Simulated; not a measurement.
Inside a calculation. Model: sublimation growth of silicon carbide: vapour species, transport through an inert gas, growth rate and heat balance. Computed by a small Python program that keeps every step. Command: `OMP_NUM_THREADS=1 python calculate.py 3120091 3120092 out.jsonl pvt walk`. One thread of a shared host (Intel(R) Xeon(R) Processor @ 2.30GHz), about 0.01 s of CPU time with the checks. Intermediate numbers are printed to about 6 digits and carried at full precision; extremes and crossings named in words are read from the listed rows.

One-dimensional transport from source to seed; both surfaces are in equilibrium with SiC and carbon. Silicon is in excess in the vapour, so the carbon flux sets the growth. Molar volume of SiC 12.47 cm^3/mol; masses 28.09, 68.18 and 52.11 g/mol for Si, Si2C and SiC2.

Inputs (values chosen for the exercise, of the order of those over SiC in contact with graphite):
```
quantity                             value      unit
A(Si)                                12.81         -
B(Si)                                27520         K
A(Si2C)                              14.92         -
B(Si2C)                              34170         K
A(SiC2)                              15.13         -
B(SiC2)                              34030         K
seed temperature T                    2280         K
source less seed temperature           100         K
gap L                                  2.8        cm
inert gas pressure p                  2800        Pa
diffusivity at 273 K and 1e5 Pa      0.096    cm^2/s
temperature exponent of D             1.65         -
sticking coefficient alpha               1         -
thermal conductivity of the crystal   0.24  W/(cm K)
heat released per mole of SiC          613    kJ/mol
boule length                           3.5        cm
```

Constants: k_B = 1.380649e-23 J/K; u = 1.6605390666e-27 kg; N_A = 6.02214076e+23 1/mol.

## Vapour at seed and source

log10(p_i/Pa) = A_i - B_i/T. Si/C = (p_Si + 2 p_Si2C + p_SiC2)/(p_Si2C + 2 p_SiC2); the carbon carried is p_Si2C + 2 p_SiC2.

pressures at the seed (Pa): Si 5.49319, Si2C 0.85735, SiC2 1.60163

pressures at the source (Pa): Si 17.6594, Si2C 3.6547, SiC2 6.7870

Si/C in the vapour at the seed = 2.16951

total at the source = 28.1011 Pa

ratio of carbon carried, source over seed = 4.24292

Si is the main species at the seed.

## Transport and growth rate

D = D0 (T_m/273)^n (1e5/p) at the mean temperature T_m. Flux of species i: J_i = (p_source - p_seed)/(R_d + R_i), R_d = k_B T_m L/D, R_i = 2 sqrt(2 pi m_i k_B T_m)/alpha for the two surfaces. Growth rate = (J_Si2C + 2 J_SiC2) V_m/N_A. Excess silicon = (J_Si + 2 J_Si2C + J_SiC2)/(J_Si2C + 2 J_SiC2) - 1.

D = 117.919 cm^2/s

R_d/R_i for SiC2 = 288.796

fluxes (1/(cm^2 s)): Si 1.58868e+16, Si2C 3.64772e+15, SiC2 6.76499e+15

growth rate = 0.0128051 mm/h

excess silicon per SiC grown = 0.743377

time for the boule at this rate = 2733.28 h

Diffusion through the gas limits the rate. These fluxes carry 0.74 silicon atoms per SiC beyond what growth needs; they must escape or react with the walls, and the source is left rich in carbon.

## Self-heating of the growth face

The heat of growth q = rate x heat/V_m must flow back through the boule and raises its face by q h/k. With the back of the boule held at T, the face sits at T + x where x = q(T + x, dT - x) h/k; other heat flows are left out.

heat of growth at the first rate = 0.0174854 W/cm^2

rise of the face x = 0.254701 K

rate with self-heating = 0.0127904 mm/h

loss of rate = 0.115178 %

## Pressure as the throttle

The formulas are those given above.

Against the inert gas pressure:
```
p (Pa)   D (cm^2/s)  R_d/R_i for SiC2  rate (mm/h)
10      3.30172e+04       1.03141e+00  1.80127e+00
30      1.10057e+04       3.09424e+00  8.99922e-01
100     3.30172e+03       1.03141e+01  3.27145e-01
300     1.10057e+03       3.09424e+01  1.16075e-01
1000    3.30172e+02       1.03141e+02  3.56263e-02
3000    1.10057e+02       3.09424e+02  1.19543e-02
10000   3.30172e+01       1.03141e+03  3.59463e-03
30000   1.10057e+01       3.09424e+03  1.19901e-03
80000   4.12715e+00       8.25130e+03  4.49722e-04
```

The exponent d ln(rate)/d ln p is -0.63 between the first rows and -1.00 between the last; R_d equals R_i at p = 9.7 Pa. At 8e4 Pa the rate is 0.013 of that at 1000 Pa, which is why a high pressure can hold growth back during heat-up. Rows with p below a few times 28 Pa, the vapour pressure of the source, are outside the dilute model.

Checks made by the program: small-dT limit of the rate against the derivative of the pressures (relative difference 7e-06).
